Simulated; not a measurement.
Inside a calculation. Model: sublimation growth of silicon carbide: vapour species, transport through an inert gas, growth rate and heat balance. Computed by a small Python program that keeps every step. Command: `OMP_NUM_THREADS=1 python calculate.py 3120221 3120222 out.jsonl pvt walk`. One thread of a shared host (Intel(R) Xeon(R) Processor @ 2.30GHz), about 0.01 s of CPU time with the checks. Intermediate numbers are printed to about 6 digits and carried at full precision; extremes and crossings named in words are read from the listed rows.

One-dimensional transport from source to seed; both surfaces are in equilibrium with SiC and carbon. Silicon is in excess in the vapour, so the carbon flux sets the growth. Molar volume of SiC 12.47 cm^3/mol; masses 28.09, 68.18 and 52.11 g/mol for Si, Si2C and SiC2.

Inputs (values chosen for the exercise, of the order of those over SiC in contact with graphite): A(Si) = 12.79; B(Si) = 27520 K; A(Si2C) = 14.86; B(Si2C) = 34160 K; A(SiC2) = 15.12; B(SiC2) = 34030 K; seed temperature T = 2400 K; source less seed temperature = 19 K; gap L = 2.8 cm; inert gas pressure p = 150 Pa; diffusivity at 273 K and 1e5 Pa = 0.086 cm^2/s; temperature exponent of D = 1.65; sticking coefficient alpha = 0.99; thermal conductivity of the crystal = 0.29 W/(cm K); heat released per mole of SiC = 583 kJ/mol; boule length = 1.1 cm.

Constants: k_B = 1.380649e-23 J/K; u = 1.6605390666e-27 kg; N_A = 6.02214076e+23 1/mol.

## Vapour at seed and source

log10(p_i/Pa) = A_i - B_i/T. Si/C = (p_Si + 2 p_Si2C + p_SiC2)/(p_Si2C + 2 p_SiC2); the carbon carried is p_Si2C + 2 p_SiC2.

pressures at the seed (Pa): Si 21.0539, Si2C 4.2332, SiC2 8.7264

pressures at the source (Pa): Si 25.9059, Si2C 5.4760, SiC2 11.2773

Si/C in the vapour at the seed = 1.76366

total at the source = 42.6591 Pa

ratio of carbon carried, source over seed = 1.29257

Si is the main species at the seed.

## Transport and growth rate

D = D0 (T_m/273)^n (1e5/p) at the mean temperature T_m. Flux of species i: J_i = (p_source - p_seed)/(R_d + R_i), R_d = k_B T_m L/D, R_i = 2 sqrt(2 pi m_i k_B T_m)/alpha for the two surfaces. Growth rate = (J_Si2C + 2 J_SiC2) V_m/N_A. Excess silicon = (J_Si + 2 J_Si2C + J_SiC2)/(J_Si2C + 2 J_SiC2) - 1.

D = 2084.10 cm^2/s

R_d/R_i for SiC2 = 16.4503

fluxes (1/(cm^2 s)): Si 1.03921e+17, Si2C 2.59991e+16, SiC2 5.38038e+16

growth rate = 0.0995970 mm/h

excess silicon per SiC grown = 0.569701

time for the boule at this rate = 110.445 h

Diffusion through the gas limits the rate. These fluxes carry 0.57 silicon atoms per SiC beyond what growth needs; they must escape or react with the walls, and the source is left rich in carbon.

## Self-heating of the growth face

The heat of growth q = rate x heat/V_m must flow back through the boule and raises its face by q h/k. With the back of the boule held at T, the face sits at T + x where x = q(T + x, dT - x) h/k; other heat flows are left out.

heat of growth at the first rate = 0.129344 W/cm^2

rise of the face x = 0.479659 K

rate with self-heating = 0.0973729 mm/h

loss of rate = 2.23314 %

## Pressure as the throttle

The formulas are those given above.

Against the inert gas pressure:
```
p (Pa)   D (cm^2/s)  R_d/R_i for SiC2  rate (mm/h)
10      3.12615e+04       1.09669e+00  8.19815e-01
30      1.04205e+04       3.29007e+00  4.03193e-01
100     3.12615e+03       1.09669e+01  1.45129e-01
300     1.04205e+03       3.29007e+01  5.13072e-02
1000    3.12615e+02       1.09669e+02  1.57257e-02
3000    1.04205e+02       3.29007e+02  5.27456e-03
10000   3.12615e+01       1.09669e+03  1.58583e-03
30000   1.04205e+01       3.29007e+03  5.28939e-04
80000   3.90768e+00       8.77352e+03  1.98391e-04
```

The exponent d ln(rate)/d ln p is -0.65 between the first rows and -1.00 between the last; R_d equals R_i at p = 9.1 Pa. At 8e4 Pa the rate is 0.013 of that at 1000 Pa, which is why a high pressure can hold growth back during heat-up. Rows with p below a few times 43 Pa, the vapour pressure of the source, are outside the dilute model.

Checks made by the program: small-dT limit of the rate against the derivative of the pressures (relative difference 6e-06).
